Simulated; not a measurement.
# From total mobility back to dislocation density N_dis

Model: mobility limited by charged threading dislocations. Computed by a small Python program. Command: `OMP_NUM_THREADS=1 python calculate.py 3022435 3022436 out.jsonl disl inv`. One thread of a shared host (Intel(R) Xeon(R) Processor @ 2.30GHz), about 0.03 s of CPU time with the checks.

Parallel lines trap electrons, one site every c, and the current flows across them. Donors are taken as fully ionised and statistics as non-degenerate; SI units, mass times m_0.

Inputs (values chosen for the exercise, modelled on GaAs on silicon):
```
quantity,value,unit
effective mass m,0.065,m_0
permittivity eps,12.9,-
site spacing c along the line,4,angstrom
largest filling f_0,1,-
acceptor level E_t below the band edge,0.3,eV
donor density N,8.4e+16,1/cm^3
lattice mobility at 300 K,8600,cm^2/(V s)
temperature T,400,K
```

Band: parabolic. Filling of the line: given.

Constants: eps_0 = 8.8541878128e-12 F/m; k_B = 1.380649e-23 J/K; e = 1.602176634e-19 C; hbar = 1.054571817e-34 J s; m_0 = 9.1093837015e-31 kg.

Method:
- The filling is f = f_0; Read radius R = sqrt(f/(pi c N)). Free electrons n = N - f N_dis/c; screening length lambda = sqrt(eps eps_0 k_B T/(e^2 n)).
- tau(k) = hbar^3 (eps eps_0)^2 c^2 (1 + 4 lambda^2 k^2)^(3/2)/(N_dis m e^4 f^2 lambda^4), k the wave number across the lines; mu_dis = (e/m) int x tau exp(-x) dx with x = hbar^2 k^2/(2 m k_B T), 160 Gauss-Legendre points in sqrt(x) from 0 to sqrt(32). Closed form for lambda k >> 1: mu = 30 sqrt(2 pi) (eps eps_0)^2 c^2 (k_B T)^(3/2)/(N_dis e^3 f^2 lambda sqrt(m)).
- Other processes: Brooks-Herring mobility of a classical gas, mu_I = 128 sqrt(2 pi) (eps eps_0)^2 (k_B T)^(3/2)/(N e^3 sqrt(m) [ln(1 + b) - b/(1 + b)]), b = 24 m k_B T lambda^2/hbar^2; lattice mobility times (T/300 K)^(-2); Matthiessen's rule.

Question. A run gave the result below. Find the dislocation density N_dis, known to lie between 9.7e+06 and 2.2e+07 1/cm^2.

total mobility = 4311.086 cm^2/(V s)

Answer.

Each step takes the trial c = (a f_b - b f_a)/(f_b - f_a), f being the result less the target and a, b, c the logarithms of the listed values; c replaces end b, the old b replaces a if the sign of f changed, and otherwise f_a is halved.

Scan of the range:
```
dislocation density N_dis (1/cm^2),total mobility (cm^2/(V s))
9.70e+06,4337.88
1.11e+07,4330.90
1.27e+07,4322.93
1.46e+07,4313.51
1.67e+07,4303.14
1.92e+07,4290.85
2.20e+07,4277.15
```

False position (Illinois rule, in the logarithm of the input) inside the bracket:
```
step,end a,end b,trial,total mobility (cm^2/(V s))
1,1.46000e+07,1.67000e+07,1.50659e+07,4311.21
2,1.67000e+07,1.50659e+07,1.50889e+07,4311.09
3,1.67000e+07,1.50889e+07,1.50911e+07,4311.08
4,1.50889e+07,1.50911e+07,1.50901e+07,4311.09
```

Total mobility falls at every point of a 13-point scan of the range (every second point is shown), so one value fits; it is bracketed by 1.46e7 and 1.67e7. Answer: dislocation density N_dis = 1.509e7 1/cm^2.

Caution: the potential of a line filled this far exceeds the acceptor depth E_t = 0.3 eV, so its own charge would keep f lower. Caution: the Read radius sqrt(f/(pi c N)) exceeds three screening lengths: the line potential is not weak, and the Born approximation overstates the scattering, possibly several times.
